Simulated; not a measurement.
From one set of inputs to another, one input at a time: X-ray photoelectron analysis of a thin oxide on a semiconductor: attenuation lengths, thickness, angle series and band offsets. Computed by a small Python program. Command: `OMP_NUM_THREADS=1 python calculate.py 3113037 3113038 out.jsonl xps ladder`. One thread of a shared host (Intel(R) Xeon(R) Processor @ 2.30GHz), about 0.01 s of CPU time with the checks.

The same element is seen in the oxide and in the substrate, at nearly the same kinetic energy; films are flat and uniform, and the work function is ignored.

The inputs printed are set A. Set A is modelled on SiO2 on 4H-SiC; the values taken over come from a set modelled on SiO2 on silicon. Inputs not listed in the table keep their values of set A, so the rows need not describe a real material.

Inputs (values chosen for the exercise, modelled on SiO2 on 4H-SiC):

| quantity | value | unit |
|---|---|---|
| photon energy | 1253.6 | eV |
| binding energy of the core level | 100.5 | eV |
| oxide density | 2.17 | g/cm^3 |
| oxide formula mass | 60.08 | g/mol |
| valence electrons per oxide formula | 16 | - |
| oxide gap | 9.08 | eV |
| substrate density | 3.21 | g/cm^3 |
| substrate formula mass | 40.1 | g/mol |
| valence electrons per substrate formula | 8 | - |
| substrate gap | 3.26 | eV |
| oxide thickness d | 0.64 | nm |
| emission angle from the normal | 55 | degrees |
| attenuation length over inelastic mean free path | 0.85 | - |
| carbon overlayer | 0.69 | nm |
| counts in the two peaks together | 100000 | - |

Method:
- TPP-2M: lambda = E/(E_p^2 [b ln(c E) - C/E + D/E^2]) in angstrom, E_p = 28.8 sqrt(N_v rho/M), b = -0.10 + 0.944/sqrt(E_p^2 + E_g^2) + 0.069 rho^0.1, c = 0.191/sqrt(rho), U = N_v rho/M, C = 1.97 - 0.91 U, D = 53.4 - 20.8 U, with E = photon energy less binding energy in eV.
- Attenuation length L = factor x lambda.
- R_0 = (rho_o/M_o) L_o/((rho_s/M_s) L_s); peak ratio R = I_ox/I_sub = R_0 [exp(d/(L_o cos theta)) - 1]; hence d = L_o cos theta ln(1 + R/R_0). A carbon layer weakens both peaks alike, by exp(-d_C/(L_o cos theta)) if its L is taken equal to L_o. This R_0 leaves out intrinsic losses from the substrate peak, so calibrated values can be larger.
- With x = d/(L_o cos theta): d ln d/d ln R = (1 - exp(-x))/x = -d ln d/d ln R_0; counting error of R = 1/sqrt(N f (1 - f)), f the oxide share, which times the sensitivity gives that of d; an angle error adds tan(theta) d theta; d is proportional to L_o at fixed R_0. Assumed errors: 5 % in R_0, 1 degree, 5 % in L_o.

Each row keeps all changes above it:

| input moved | from | to | ratio R | L in the oxide (nm) | counting error of d (%) |
|---|---|---|---|---|---|
| set A | - | - | 0.2860 | 2.887 | 0.631 |
| emission angle from the normal (degrees) | 55 | 45 | 0.2232 | 2.887 | 0.703 |
| photon energy (eV) | 1253.6 | 1486.6 | 0.1891 | 3.337 | 0.757 |
| oxide gap (eV) | 9.08 | 9.05 | 0.1891 | 3.332 | 0.757 |
| counts in the two peaks together | 100000 | 60000 | 0.1891 | 3.332 | 0.978 |
| oxide thickness d (nm) | 0.64 | 0.51 | 0.1464 | 3.332 | 1.100 |

Which inputs carry the difference?

Ratio R goes from 0.286 to 0.146, a factor 0.512 in all. The largest single move comes from oxide thickness d (a factor 0.774). L in the oxide goes from 2.89 to 3.33, a factor 1.15 in all. The largest single move comes from photon energy (a factor 1.16). Counting error of d goes from 0.631 to 1.10, a factor 1.74 in all. The largest single move comes from counts in the two peaks together (a factor 1.29). The single moves hold for this order of the switches; the total does not depend on the order.

Extremes, crossings and ranges named in words are read from the listed rows.
